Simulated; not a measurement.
# Photoconductance decay in a wafer: bulk and surface recombination modes, and iron detection by pair splitting, step by step

A worked calculation. Computed by a small Python program that keeps every step. Command: `OMP_NUM_THREADS=1 python calculate.py 3114253 3114254 out.jsonl pcd walk`. One thread of a shared host (Intel(R) Xeon(R) Processor @ 2.30GHz), about 0.01 s of CPU time with the checks. Intermediate numbers are printed to about 6 digits and carried at full precision; extremes and crossings named in words are read from the listed rows.

Both faces of the wafer have the same S; injection is low and all coefficients are constant. x runs from -W/2 to W/2.

Inputs (values chosen for the exercise, modelled on p-type silicon): thickness W = 200 micrometre; diffusivity D = 27.9 cm^2/s; bulk lifetime tau_b without iron = 45 microsecond; surface recombination velocity S = 14000 cm/s; absorption coefficient alpha = 1700 1/cm; iron density [Fe] = 2.7e+10 1/cm^3; electron cross section of Fe_i = 1.1e-14 cm^2; effective electron cross section of FeB = 7.9e-16 cm^2; thermal velocity v_th = 1.1e+07 cm/s; boron density N_A = 4.7e+15 1/cm^3; storage temperature T = 300 K.

Constants: k_B = 8.617333262e-05 eV/K.

## Newton steps for the first mode

h = S W/(2 D). Solve f(b) = b sin b - h cos b = 0 from b = (pi/2) sqrt(h/(h + pi^2/4)), with f'(b) = (1 + h) sin b + b cos b; four steps.

h = 5.01792

Steps:
```
step        b  residual f(b)
0     1.28611   -1.75000e-01
1     1.31462    2.68368e-04
2     1.31458    4.81619e-10
3     1.31458              0
4     1.31458              0
```

## Decay rates of the even modes

Even modes cos(a x) obey b tan b = S W/(2 D) with b = a W/2, odd modes sin(a x) obey -b cot b = S W/(2 D); each decays at the rate 1/tau_b + D a^2.

The first four even modes: b, surface rate and decay time:
```
n      b_n  surface rate D a^2 (1/s)  decay time (microsecond)
0  1.31458               4.82144e+05                   1.98269
1  4.03513               4.54275e+06                   0.21906
2  6.91119               1.33263e+07                   0.07491
3  9.89414               2.73124e+07                   0.03658
```

## Effective lifetime

tau_eff is the decay time of the first mode. The surface time is 1/(D a^2) of that mode; shortcuts for it are W/(2 S), W^2/(pi^2 D) and their sum, whose error is sum/surface time - 1.

tau_eff = 1.98269 microsecond

surface time = 2.07407 microsecond

W/(2 S) = 0.714286 microsecond

W^2/(pi^2 D) = 1.45263 microsecond

error of the sum = 4.47671 %

tau_eff/tau_b = 0.0440597

tau_eff is only 0.044 of tau_b, so it understates the bulk lifetime.

## Weights of the modes

Light from one face makes n(x, 0) proportional to exp(-alpha (x + W/2)). Only even modes carry the thickness average: weight c_n = [sin b/b] int n cos(a x) dx / (int cos^2(a x) dx x mean n), with int exp(-alpha (x + W/2)) cos(a x) dx = [alpha cos b (1 - E) + a sin b (1 + E)]/(alpha^2 + a^2), E = exp(-alpha W), and int cos^2 = W/2 + sin(2 b)/(2 a).

weights c_0 to c_5: [0.404719, 0.264737, 0.143077, 0.075800, 0.041669, 0.024036]

## The decay curve

Mean density = sum_n c_n exp(-t/tau_n) over 60 modes; the local decay time is -1/(d ln n/dt).

Decay:
```
t / (W^2/(pi^2 D))  t (microsecond)  mean density/start  local decay time (microsecond)
0.02                        0.02905            0.776722                         0.17999
0.05                        0.07263            0.646406                         0.30079
0.10                        0.14526            0.534587                         0.47375
0.20                        0.29053            0.422822                         0.78681
0.50                        0.72632            0.290203                         1.56430
1.00                        1.45263            0.194869                         1.95450
2.00                        2.90527            0.093492                         1.98261
```

The local decay time goes from 0.180 to 1.98 microsecond against tau_eff = 1.98. Early on higher modes speed the decay, so a fit must start late.

## Iron from pair splitting

Low-injection rates add: 1/tau = 1/tau_eff + v_th sigma [Fe], with sigma of FeB before and of Fe_i after the pairs are split; [Fe] = C (1/tau_after - 1/tau_before), C = 1/(v_th (sigma_i - sigma_FeB)); a 1 % change needs about [Fe] = 0.01 C/tau_eff. The value for FeB is an effective one that includes re-emission from its level.

lifetime with pairs = 1.98176 microsecond

lifetime after splitting = 1.96993 microsecond

factor C = 8.90393e+12 microsecond/cm^3

drop of the lifetime = 0.597355 %

[Fe] for a 1 % change at this tau_eff = 4.49084e+10 1/cm^3

The other recombination paths cancel in the difference of rates, but they set how large the change is: 0.60 % is below a 1 % resolution.

## Pairs form again

Association time tau_a = 5.7e5 (T/N_A) exp(0.66 eV/(k_B T)) s with T in K and N_A in 1/cm^3 (an empirical form); the unpaired share is exp(-t/tau_a).

tau_a = 74.1752 min

time until 5 % have paired = 228.282 s

time until 99 % have paired = 5.69316 h

Checks made by the program: Newton steps against bracketing (relative difference below 1e-10); sum of 400 weights (relative difference 2e-07).
